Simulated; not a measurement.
Gas equilibrium in the Si-H-Cl system over solid silicon: deposition, etching and selectivity. Changing the HCl per H2 in the feed y_h. Computed by a small Python program. Command: `OMP_NUM_THREADS=1 python calculate.py 3029915 3029916 out.jsonl sicl sweep`. One thread of a shared host (Intel(R) Xeon(R) Processor @ 2.30GHz), about 0.3 s of CPU time with the checks.

Ideal gas over pure silicon; species H2, HCl, SiCl4, SiHCl3, SiH2Cl2, SiCl2; Cl2 and SiH4 are negligible. Pressures in bar.

Inputs (values chosen for the exercise, modelled on the Si-H-Cl system):
```
quantity                        value  unit
temperature T                    1430     K
pressure p                          1   bar
source per H2 in the feed y_s  0.0018     -
start: log10 p(HCl)/bar            -2     -
largest number of steps            60     -
```

Silicon source: SiH2Cl2.

dH of formation from Si, H2, Cl2 (kJ/mol): HCl -94.08, SiCl4 -660.6, SiHCl3 -497.1, SiH2Cl2 -324.7, SiCl2 -171.5

dS of formation (J/(mol K)): HCl 5.88, SiCl4 -126, SiHCl3 -101, SiH2Cl2 -89.4, SiCl2 35.2

Constants: R = 8.314462618 J/(mol K).

Method:
- Per H2: Cl = 2 y_s + y_h, H = 2 + 2 y_s + y_h, Si = y_s. Cl/H is conserved; Si/Cl is not.
- K_i = exp[-(dH_i - T dS_i)/(R T)]. Eliminating Cl2 with HCl, a species SiH_a Cl_c has p = K_i K_HCl^(-c) p(HCl)^c p(H2)^((a - c)/2) =: Q_i p(HCl)^c p(H2)^((a - c)/2).
- Two unknowns: for a trial p(HCl), p(H2) follows from the sum of pressures = p; the residual is r = log10[(sum c p)/(2 p(H2) + sum a p)] - log10(Cl/H), the sums running over all species with c chlorine and a hydrogen atoms, HCl included.
- Newton steps in log10 p(HCl) with a backward difference of 1e-6; where no p(H2) fits (a dash) the trial is lowered by 0.5 and later steps stay below it, by halving; the larger root for p(H2) is taken; stop at |r| < 1e-10.
- (Si/Cl) in equilibrium = sum of silicon species/(sum c p). Yield = 1 - (Si/Cl)eq/(Si/Cl)feed: positive for deposition, negative for etching. The feed is at the boundary when y_s/(Cl per H2) equals the equilibrium ratio.

One run for each value:
```
HCl per H2 in the feed y_h  equilibrium yield  Si/Cl in equilibrium  Si/Cl in the feed  share of chlorine as HCl
0.00036                                 0.961                0.0177             0.4545                    0.9640
0.00070                                 0.954                0.0191             0.4186                    0.9609
0.00140                                 0.939                0.0221             0.3600                    0.9547
0.00260                                 0.907                0.0271             0.2903                    0.9442
0.00510                                 0.821                0.0371             0.2069                    0.9228
0.00990                                 0.589                0.0549             0.1333                    0.8836
0.03700                                -1.837                0.1258             0.0443                    0.7108
0.07200                                -6.320                0.1743             0.0238                    0.5746
```

Give the missing row, HCl per H2 in the feed y_h = 0.01900.

Computed row:
```
HCl per H2 in the feed y_h  equilibrium yield  Si/Cl in equilibrium  Si/Cl in the feed  share of chlorine as HCl
0.01900                                -0.050                0.0836             0.0796                    0.8168
```

Interpolating between the two neighbouring rows (the first column on a logarithmic scale, the others too where they are positive) misses most in equilibrium yield, by a factor of 12. Over the rows, equilibrium yield falls from 0.961 to -6.32; Si/Cl in equilibrium rises from 0.0177 to 0.174 (exponent d ln y / d ln x 0.12 between the first rows and 0.49 between the last); Si/Cl in the feed falls from 0.455 to 0.0238 (exponent d ln y / d ln x -0.12 between the first rows and -0.93 between the last). Added HCl lowers Si/Cl of the feed, which meets that of the equilibrium between y_h = 0.0099 and 0.019, the boundary between growth and etching.
